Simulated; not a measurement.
Inside a calculation. Model: diffusion-limited precipitation (Ham) of oxygen in silicon, with curvature and internal gettering. Computed by a small Python program that keeps every step. Command: `OMP_NUM_THREADS=1 python calculate.py 3014192 3014193 out.jsonl oxyprecip walk`. One thread of a shared host (Intel(R) Xeon(R) Processor @ 2.30GHz), about 0.02 s of CPU time with the checks. Intermediate numbers are printed to about 6 digits and carried at full precision; extremes and crossings named in words are read from the listed rows.

N equal spheres grow from a supersaturated solution; each draws the steady flux of an isolated sphere, and the matrix concentration C falls as they grow.

Inputs (values chosen for the exercise, modelled on interstitial oxygen and iron in Czochralski silicon): oxygen concentration C0 = 5.5e+17 1/cm^3; solubility prefactor = 8.7e+22 1/cm^3; solubility energy = 1.52 eV; diffusion prefactor = 0.14 cm^2/s; diffusion energy = 2.52 eV; oxygen density in the precipitate C_p = 4.6e+22 1/cm^3; interface energy gamma = 0.37 J/m^2; precipitate density N = 5e+08 1/cm^3; starting radius r0 = 3.5 nm; temperature T = 1075 C; time t = 5.1 h; metal diffusion prefactor = 0.00081 cm^2/s; metal diffusion energy = 0.671 eV; gettering temperature T_g = 400 C.

Constants: k_B = 8.617333262e-05 eV/K; k_B = 1.380649e-23 J/K.

## Solubility, diffusivity and critical radius

C* and D are prefactor x exp(-energy/(k_B T)); S = C0/C*; capillary length l = 2 gamma/(C_p k_B T); critical radius r_c = l/ln S (strain ignored). Temperatures in kelvin are T(C) + 273.15.

solubility C* = 1.80849e+17 1/cm^3

diffusivity D = 5.31658e-11 cm^2/s

supersaturation S = 3.04121

capillary length l = 0.864276 nm

critical radius r_c = 0.777047 nm

r0 is 4.50 times r_c, so the particles grow.

## Ham scales

Final radius without curvature: r_f = (r0^3 + 3 (C0 - C*)/(4 pi N C_p))^(1/3); time constant tau = 1/(4 pi N D r_f). Early law: r^2 = r0^2 + 2 D t (C0 - C*)/C_p.

final radius r_f = 156.482 nm

time constant tau = 53.1399 h

radius from the early law = 39.7358 nm

## Growth for the time t

dr/dt = D (C - C* exp(l/r))/(C_p r), C = C0 - (4 pi/3) N C_p (r^3 - r0^3), integrated adaptively (tolerance 1e-10); oxygen precipitated = C0 - C, its share of the excess = (C0 - C)/(C0 - C*).

radius r = 39.2016 nm

oxygen precipitated = 5.79988e+15 1/cm^3

share of the excess precipitated = 0.0157114

t/tau = 0.0960: depletion is not yet felt.

## Full kinetics against the limiting laws

Share precipitated = (4 pi/3) N C_p (r^3 - r0^3)/(C0 - C*). Early law as above; Avrami form 1 - exp(-(2t/(3 tau))^(3/2)), which has the early slope for r0 = 0; late law 1 - share proportional to exp(-t/tau). Early-law shares above 1 are formal, as that law ignores depletion.

Course of precipitation:
```
t/tau    t (h)   r (nm)  share, full  share, early law  share, Avrami
0.03     1.594   22.006  2.76995e-03       2.92401e-03    2.82443e-03
0.10     5.314   40.009  1.67031e-02       1.73961e-02    1.70660e-02
0.20    10.628   56.288  4.65315e-02       4.89493e-02    4.75203e-02
0.40    21.256   78.338  1.25457e-01       1.38082e-01    1.28645e-01
0.70    37.198  100.313  2.63431e-01       3.19294e-01    2.72975e-01
1.00    53.140  115.371  4.00769e-01       5.44930e-01    4.19770e-01
1.50    79.710  131.688  5.95998e-01       1.00073e+00    6.32121e-01
2.00   106.280  141.417  7.38095e-01       1.54045e+00    7.85533e-01
3.00   159.420  150.847  8.95819e-01       2.82946e+00    9.40894e-01
4.00   212.560  154.316  9.59049e-01       4.35584e+00    9.87153e-01
```

The share grows as t^1.48 between the second and third rows (3/2 for negligible r0). The early law is within 10 % in 3 of the 10 rows. Between the last rows 1 - share decays at a rate 0.93/tau (1/tau in the late limit without curvature). The Avrami form gives 0.632 against 0.596 at 1.5 tau and 0.987 against 0.959 at 4 tau; its exponent keeps growing as t^(3/2), and it leaves out the curvature that keeps some oxygen in solution.

## Gettering of a fast metal

The precipitates act as perfect sinks: tau_g = 1/(4 pi N r D_m) with r after the time t, D_m = prefactor x exp(-energy/(k_B T_g)); mean spacing N^(-1/3).

metal diffusivity D_m = 7.67015e-09 cm^2/s

gettering time tau_g = 5293.13 s

mean spacing = 12.5992 um

Caution: one size class, no nucleation, no strain and no self-interstitials: real distributions coarsen, and the sinks work only while the metal is supersaturated.

Checks made by the program: integration without curvature against Ham's closed form (relative difference 2e-10).
